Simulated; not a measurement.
p-channel MOS with a buried SiGe layer: buried and surface channels: one step of the calculation.

Gate, insulator, undoped silicon cap (tc), undoped SiGe layer (tw), n-type body with full ionisation. One permittivity for all semiconductor layers. u is the upward band bending at the top of the SiGe layer, where the buried holes p2 sit as a sheet; the surface holes p1 sit at the insulator. Each sheet is one two-dimensional band: p = D Vt ln(1 + exp(eta)), D = m m0 q/(pi hbar^2). E0 = Eg - Vt ln(Nc/Nd) is the height of the Fermi level above the valence edge in the neutral body. Cox = eps0 eox/tox.

Task. New u. Depletion below the SiGe: u - Vt = q Nd W^2/(2 eps0 eps_r) + q Nd W tw/(eps0 eps_r); N_dep = Nd W; eta2 = (u + kv x - Eq - E0)/Vt; us = u + q (N_dep + p2) tc/(eps0 eps_r); eta1 = (us - Eq - E0)/Vt; Vg = Vfb - us - q (N_dep + p1 + p2)/Cox. Newton step u(new) = u - (Vg(u) - Vg)/s, s = dVg/du by central differences over 1e-6 V.

Inputs (values chosen for the exercise); band and dielectric values close to those of silicon: temperature T = 350 K; band gap Eg = 1.11 eV; relative permittivity eps_r = 11.7; conduction-band density of states at T Nc = 3.57e19 cm^-3; relative permittivity of the gate insulator (close to silicon dioxide) eox = 3.9; insulator thickness tox = 1.3 nm; donor density of the body below the channel Nd = 1.4e17 cm^-3; flat-band voltage Vfb = 0.81 V; germanium fraction of the buried layer x = 0.54; valence-band offset per unit of x kv = 0.77 eV; silicon cap thickness tc = 1.3 nm; thickness of the SiGe layer tw = 4.6 nm; density-of-states mass of holes at the surface m1 = 0.6 m0; density-of-states mass of holes in the SiGe m2 = 0.28 m0; quantisation energy, taken equal in both channels Eq = 0.06 eV; gate voltage Vg = -0.03 V.

Constants: q = 1.602176634e-19 C, kB = 1.380649e-23 J/K, hbar = 1.054571817e-34 J s, m0 = 9.1093837015e-31 kg, Vt = kB T/q, eps0 = 8.8541878128e-14 F/cm where lengths are in cm. Results are converted to the units shown.

u at the start = 0.56 V

Find: W; N_dep; p2; us; p1; Vg(u); s; u after iteration 1.

Result.

W = 65.509 nm
N_dep = 9.1712e11 cm^-2
p2 = 1.2060e12 cm^-2
us = 0.60269 V
p1 = 1.3064e7 cm^-2
Vg(u) = 0.079255 V
s = -3.7979
u after iteration 1 = 0.58877 V

Range of the model: Fixed quantisation energies and sheet charges are rough: real levels rise with the field, and thin caps let the two channels merge.

Computed by a small program: `OMP_NUM_THREADS=1 python calculate.py 2042118 2042119 out.jsonl`, one thread of a shared Intel Xeon 2.30GHz, about 0.02 s for the whole run.
